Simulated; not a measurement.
# From G(o) - G(m) back to film thickness h

Model: competing polymorphs of an oxide film: bulk, surface, grain-boundary, dopant and field terms. Computed by a small Python program. Command: `OMP_NUM_THREADS=1 python calculate.py 3028671 3028672 out.jsonl polymorph inv`. One thread of a shared host (Intel(R) Xeon(R) Processor @ 2.30GHz), about 0.02 s of CPU time with the checks.

Phases: monoclinic m (reference), polar orthorhombic o, tetragonal t. Free energies per formula unit (f.u.); 1 J/m^2 x angstrom^3/nm = 6.241509 meV.

Inputs (values chosen for the exercise, of the order of those of hafnia and zirconia):
```
quantity,value,unit
energy of the polar phase o over m,76.1,meV/f.u.
energy of the tetragonal phase t over m,101,meV/f.u.
entropy of o over m,0.0053,meV/(f.u. K)
entropy of t over m,0.054,meV/(f.u. K)
surface energy of m,2.61,J/m^2
surface energy of o,2.16,J/m^2
surface energy of t,2.1,J/m^2
grain-boundary energy over surface energy,0.64,-
volume per formula unit Omega,35.2,angstrom^3
grain radius R,11,nm
temperature T,300,K
dopant content x,5.6,%
shift of o per % of dopant,-6.5,meV/f.u.
shift of t per % of dopant,-9.8,meV/f.u.
```

Geometry: columnar grains in a film.

Method. Bulk term b = H - T S + (shift) x, zero for m. The undoped bulk turns from m to t at T = H_t/S_t. Area per volume: A = 2/h + f_b/R (two free faces; the side wall 2/R is shared by two grains and carries f_b gamma); G = b + gamma Omega A.

Question. A run gave the result below. Find the film thickness h, known to lie between 11 and 26 nm.

G(o) - G(m) = 20.02277 meV/f.u.

Answer.

Each step takes the trial c = (a f_b - b f_a)/(f_b - f_a), f being the result less the target and a, b, c the logarithms of the listed values; c replaces end b, the old b replaces a if the sign of f changed, and otherwise f_a is halved.

Scan of the range:
```
film thickness h (nm),G(o) - G(m) (meV/f.u.)
11.0,14.3823
12.7,16.7885
14.7,18.9067
16.9,20.6578
19.5,22.2178
22.5,23.5698
26.0,24.7528
```

False position (Illinois rule, in the logarithm of the input) inside the bracket:
```
step,end a,end b,trial,G(o) - G(m) (meV/f.u.)
1,14.7000,16.9000,16.0665,20.0508
2,14.7000,16.0665,15.9984,19.9984
3,16.0665,15.9984,16.0300,20.0228
4,15.9984,16.0300,16.0300,20.0228
5,15.9984,16.0300,16.0300,20.0228
6,16.0300,16.0300,16.0300,20.0228
```

G(o) - G(m) rises at every point of a 13-point scan of the range (every second point is shown), so one value fits; it is bracketed by 14.7 and 16.9. Answer: film thickness h = 16.03 nm.

Caution: this is an equilibrium ranking; real films often keep the phase that nucleates first on cooling from t.
